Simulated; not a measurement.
# Gas equilibrium in the Si-H-Cl system over solid silicon: deposition, etching and selectivity, step by step

A worked calculation. Computed by a small Python program that keeps every step. Command: `OMP_NUM_THREADS=1 python calculate.py 3027876 3027877 out.jsonl sicl walk`. One thread of a shared host (Intel(R) Xeon(R) Processor @ 2.30GHz), about 0.2 s of CPU time with the checks. Intermediate numbers are printed to about 7 digits and carried at full precision; extremes and crossings named in words are read from the listed rows.

Ideal gas over pure silicon; species H2, HCl, SiCl4, SiHCl3, SiH2Cl2, SiCl2; Cl2 and SiH4 are negligible. Pressures in bar.

Inputs (values chosen for the exercise, modelled on the Si-H-Cl system): temperature T = 1410 K; pressure p = 0.3 bar; source per H2 in the feed y_s = 0.013; HCl per H2 in the feed y_h = 0.0042; start: log10 p(HCl)/bar = -1.5; largest number of steps = 60.

Silicon source: SiCl4.

dH of formation from Si, H2, Cl2 (kJ/mol): HCl -94.45, SiCl4 -661.1, SiHCl3 -499.1, SiH2Cl2 -324.9, SiCl2 -170.3

dS of formation (J/(mol K)): HCl 5.97, SiCl4 -124, SiHCl3 -104, SiH2Cl2 -93.4, SiCl2 35.9

Constants: R = 8.314462618 J/(mol K).

## Equilibrium constants

K_i = exp[-(dH_i - T dS_i)/(R T)]. Eliminating Cl2 with HCl, a species SiH_a Cl_c has p = K_i K_HCl^(-c) p(HCl)^c p(H2)^((a - c)/2) =: Q_i p(HCl)^c p(H2)^((a - c)/2).

log10 K_i: HCl 3.81075, SiCl4 18.01356, SiHCl3 13.05692, SiH2Cl2 7.15734, SiCl2 8.18397

log10 Q_i: SiCl4 2.770575, SiHCl3 1.624684, SiH2Cl2 -0.464153, SiCl2 0.562478

## Ratios in the feed

Per H2: Cl = 4 y_s + y_h, H = 2 + y_h, Si = y_s. Cl/H is conserved; Si/Cl is not.

Cl/H = 0.02804111

Si/Cl in the feed = 0.2313167

## Solving for the gas

Two unknowns: for a trial p(HCl), p(H2) follows from the sum of pressures = p; the residual is r = log10[(sum c p)/(2 p(H2) + sum a p)] - log10(Cl/H), the sums running over all species with c chlorine and a hydrogen atoms, HCl included. Newton steps in log10 p(HCl) with a backward difference of 1e-6; where no p(H2) fits (a dash) the trial is lowered by 0.5 and later steps stay below it, by halving; the larger root for p(H2) is taken; stop at |r| < 1e-10.

Iteration:
```
step  log10 p(HCl)  p(H2) (bar)    residual r
1        -1.500000    0.2363997  9.314835e-01
2        -1.749805    0.2762846  3.010177e-01
3        -1.911619    0.2853335  3.367139e-02
4        -1.934276    0.2862293  4.050248e-04
5        -1.934555    0.2862399  5.767729e-08
6        -1.934555    0.2862399             0
```

partial pressures (bar): H2 0.2862399, HCl 0.01162639, SiCl4 1.314905e-04, SiHCl3 2.313603e-04, SiH2Cl2 4.642338e-05, SiCl2 0.001724400

converged (1 yes, 0 no) = 1

The main silicon carrier is SiCl2, with 81 % of the gaseous silicon.

## Deposition or etching

(Si/Cl) in equilibrium = sum of silicon species/(sum c p). Yield = 1 - (Si/Cl)eq/(Si/Cl)feed: positive for deposition, negative for etching. The feed is at the boundary when y_s/(Cl per H2) equals the equilibrium ratio.

Si/Cl in equilibrium = 0.1301967

equilibrium yield = 0.4371497

share of chlorine as HCl = 0.7094419

Up to 44 % of the silicon fed can deposit.

## Temperature

The formulas are those given above.

Shares of the gaseous silicon, Si/Cl and yield (1 - (Si/Cl)eq/(Si/Cl)feed):
```
T (K)      SiCl4     SiHCl3     SiH2Cl2      SiCl2      Si/Cl       yield
900    0.4750919  0.4920257  0.03222153  0.0006609  0.2769355  -0.1972135
1000   0.4771023  0.4809522  0.03608660  0.0058589  0.2566976  -0.1097235
1100   0.4586558  0.4655807  0.04019654  0.0355670  0.2231987   0.0350947
1200   0.3848240  0.4162746  0.04280159  0.1560997  0.1809268   0.2178396
1300   0.2225247  0.2834014  0.03769098  0.4563829  0.1454296   0.3712968
1400   0.0709536  0.1206723  0.02323091  0.7851432  0.1306321   0.4352673
1500   0.0160246  0.0387645  0.01138286  0.9338281  0.1308795   0.4341980
1600   0.0036621  0.0124880  0.00549510  0.9783548  0.1358399   0.4127537
```

Si/Cl in equilibrium is least among these rows at 1400 K (0.1306), where the yield peaks at 0.435. On the cool side the chlorosilanes are stable and hold silicon; on the hot side SiCl2, favoured by entropy, takes it back (0.1 % of the gaseous silicon at 900 K, 97.8 % at 1600 K).

## Source concentration

No added HCl in this table; deposit per H2 = y_s x yield.

At T and p:
```
y_s     Cl/H      Si/Cl       yield  deposit per H2
0.001  0.002  0.0143821   0.9424715      0.00094247
0.003  0.006  0.0398367   0.8406532      0.00252196
0.01    0.02  0.1045842   0.5816630      0.00581663
0.03    0.06  0.1899029   0.2403884      0.00721165
0.06    0.12  0.2337851   0.0648595      0.00389157
0.1      0.2  0.2557008  -0.0228034     -0.00228034
0.2      0.4  0.2730713  -0.0922851     -0.01845702
0.35     0.7  0.2798516  -0.1194064     -0.04179225
```

The yield falls from 0.942 to -0.119 as the chlorine content rises, because the chlorides go as higher powers of p(HCl). The deposit per H2 peaks at y_s = 0.03 and turns to etching in the last rows.

Checks made by the program: sum of pressures and Cl/H (relative difference below 1e-10).
